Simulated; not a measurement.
Inside a calculation. Model: speciation in dilute and buffered hydrofluoric acid, oxide etch rate and bath loading. Computed by a small Python program that keeps every step. Command: `OMP_NUM_THREADS=1 python calculate.py 3120097 3120098 out.jsonl hfetch walk`. One thread of a shared host (Intel(R) Xeon(R) Processor @ 2.30GHz), about 0.01 s of CPU time with the checks. Intermediate numbers are printed to about 5 digits and carried at full precision; extremes and crossings named in words are read from the listed rows.

Concentrations stand for activities, NH4+ and Cl- are spectators, and water ionisation is neglected. H, F and HF2 denote the ions H+, F- and HF2-. The base temperature is 298 K.

Inputs (values chosen for the exercise, of the order of those for thermal oxide at room temperature):
```
quantity,value,unit
HF added,0.058,mol/L
NH4F added,0,mol/L
HCl added,0.26,mol/L
K1 = [H][F]/[HF],0.000688,mol/L
K2 = [HF2]/([HF][F]),4.14,L/mol
K3 = [H2F2]/[HF]^2,0,L/mol
rate constant of neutral HF k_a,8.6,nm L/(min mol)
rate constant of HF2 k_b,58,nm L/(min mol)
activation energy,0.42,eV
temperature error,2.5,K
oxide removed per wafer,280,nm
wafer diameter,20,cm
bath volume,10,L
wafers processed,200,-
```

Constants: k_B = 8.617333262e-05 eV/K.

## One trial

Fluoride balance: [HF] + [F] + 2 [HF2] + 2 [H2F2] = HF added + NH4F added. Acid balance: [H] + [HF] + [HF2] + 2 [H2F2] = HF added + HCl added. For a trial [H], [HF] = [H][F]/K1, and the fluoride balance is a quadratic in [F]. Take pH = 3. The residual is the left side of the acid balance less the right.

[F] = 0.021395 mol/L

[HF] = 0.031097 mol/L

[HF2] = 0.0027543 mol/L

[H2F2] = 0 mol/L

residual = -0.28315 mol/L

The residual is negative, so the pH lies below 3.

## Bisection in pH

Ten halvings of the interval from -1 to 7; a positive residual moves the lower end up.

Steps:
```
step,low,high,trial pH,residual (mol/L)
1,-1.000000,7.00000,3.0000,-2.8315e-01
2,-1.000000,3.00000,1.0000,-1.6049e-01
3,-1.000000,1.00000,0.0000,7.3995e-01
4,0.000000,1.00000,0.5000,5.6072e-02
5,0.500000,1.00000,0.7500,-8.2448e-02
6,0.500000,0.75000,0.6250,-2.3070e-02
7,0.500000,0.62500,0.5625,1.3662e-02
8,0.562500,0.62500,0.5938,-5.3636e-03
9,0.562500,0.59375,0.5781,3.9784e-03
10,0.578125,0.59375,0.5859,-7.3457e-04
```

## Equilibrium

The root is refined to 1e-13 in pH = -log10 [H].

pH = 0.58471

[F] = 1.5277e-04 mol/L

[HF] = 0.057774 mol/L

[HF2] = 3.6540e-05 mol/L

[H2F2] = 0 mol/L

The largest share of the fluorine, 100 %, is in HF.

## Etch rate

Rate = k_a ([HF] + 2 [H2F2]) + k_b [HF2], an empirical two-term form. Time = oxide/rate; a temperature error changes the rate by exp((E_a/k_B)(1/298 - 1/(298 + error))) - 1.

etch rate = 0.49898 nm/min

share of HF2 in the rate = 0.42473 %

etch time = 33669 s

rate change from the temperature error = 14.576 %

## Trading HF for NH4F at fixed fluoride

Total fluoride is held at HF + NH4F added, without HCl; x is the share added as HF.

Against x:
```
x,pH,[F] (mol/L),[HF] (mol/L),[HF2] (mol/L),rate (nm/min)
0.05,4.5302,0.054600,0.002341,0.0005292,0.05083
0.15,3.9878,0.047978,0.007172,0.0014247,0.14431
0.30,3.5783,0.038508,0.014780,0.0023562,0.26377
0.40,3.3720,0.032522,0.020073,0.0027026,0.32938
0.50,3.1841,0.026821,0.025513,0.0028329,0.38372
0.60,3.0016,0.021440,0.031048,0.0027559,0.42685
0.75,2.7179,0.014118,0.039289,0.0022964,0.47108
0.90,2.4049,0.008159,0.046686,0.0015771,0.49297
1.00,2.1888,0.005357,0.050408,0.0011178,0.49834
```

[HF2] is largest at x = 0.5 and the rate at x = 1 among these rows; HF2 needs both HF and F.

## Bath loading

Loading: SiO2 + 6 HF -> 2 H + SiF6(2-) + 2 H2O. With y mol/L of oxide dissolved, 6 y of fluoride is bound and 4 y of acid is used up: the balances use fluoride - 6 y and acid - 4 y. y = wafers x area x thickness x 0.03745 mol/cm^3/volume, one face of each wafer.

oxide dissolved y = 6.5885 mmol/L

pH after loading = 0.56348

rate after loading = 0.15858 nm/min

change of the rate = -68.220 %

Checks made by the program: charge balance [H] + [NH4] = [F] + [HF2] + [Cl] (relative difference below 1e-10).
